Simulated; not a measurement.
Transient enhanced diffusion after implantation: plus-n interstitials, dissolving clusters and loss to the surface: one step, computed by a small program. Command: `OMP_NUM_THREADS=1 python calculate.py 3030542 3030543 out.jsonl ted walk`. One thread of a shared host (Intel(R) Xeon(R) Processor @ 2.30GHz), about 0.01 s of CPU time with the checks.

The implant leaves n Q interstitials in clusters at depth R_p. While clusters last they hold the free interstitials at a supersaturation S = C_I/C_I*; interstitials drain to the surface, and the part f_I of the dopant diffusion that uses interstitials speeds up in proportion to S.

Question. The anneal. D* = D0 exp(-E/(k_B T)); D_I C_I* = P0 exp(-E_I/(k_B T)); S = 1 + S0 exp(E_S/(k_B T)); flux to the surface J = D_I C_I* (S - 1)/(R_p + L_s); D/D* = f_I S + (1 - f_I)/S, taking vacancies as depleted to 1/S. 1 nm = 1e-7 cm. Temperatures in kelvin are T(C) + 273.15. Isothermal: T is constant for the time t. Integrate dN/dt = -J while N > 0 from N = n Q, and d(Dt)/dt = D* (D/D*) while N > 0, D* afterwards; sigma^2 = sigma_0^2 + 2 (Dt).

Inputs (values chosen for the exercise, modelled on phosphorus in silicon):
```
quantity                                        value      unit
dopant prefactor D0                              4.87    cm^2/s
dopant activation energy E                       3.66        eV
interstitial share f_I of the diffusion             1         -
prefactor of D_I C_I*                         1.4e+26  1/(cm s)
activation energy of D_I C_I*                    4.99        eV
prefactor S0 of the supersaturation           3.8e-05         -
energy E_S of the supersaturation                1.52        eV
implant dose Q                                1.7e+14    1/cm^2
interstitials kept per ion n                        2         -
depth of the damage R_p                            13        nm
surface recombination length L_s                  7.3        nm
starting width of the dopant profile sigma_0      5.4        nm
anneal (peak) temperature T                       925         C
hold time t                                       1.5         s
```

Anneal: isothermal.

Constants: k_B = 8.617333262e-05 eV/K.

Give: budget (Dt) with the transient; budget without it; share of interstitials left; final width sigma; width without the transient.

Answer.

budget (Dt) with the transient = 2.7959e-13 cm^2

budget without it = 2.9415e-15 cm^2

share of interstitials left = 0.97068

final width sigma = 9.2237 nm

width without the transient = 5.4542 nm

97 % of the interstitials remain and will act in later steps. The budget is 95.1 times the equilibrium one. Caution: a constant S is a simplification: real clusters ripen, so S falls during the anneal; extrinsic diffusion, dopant clustering and the effect of the surface on the dopant profile are ignored.
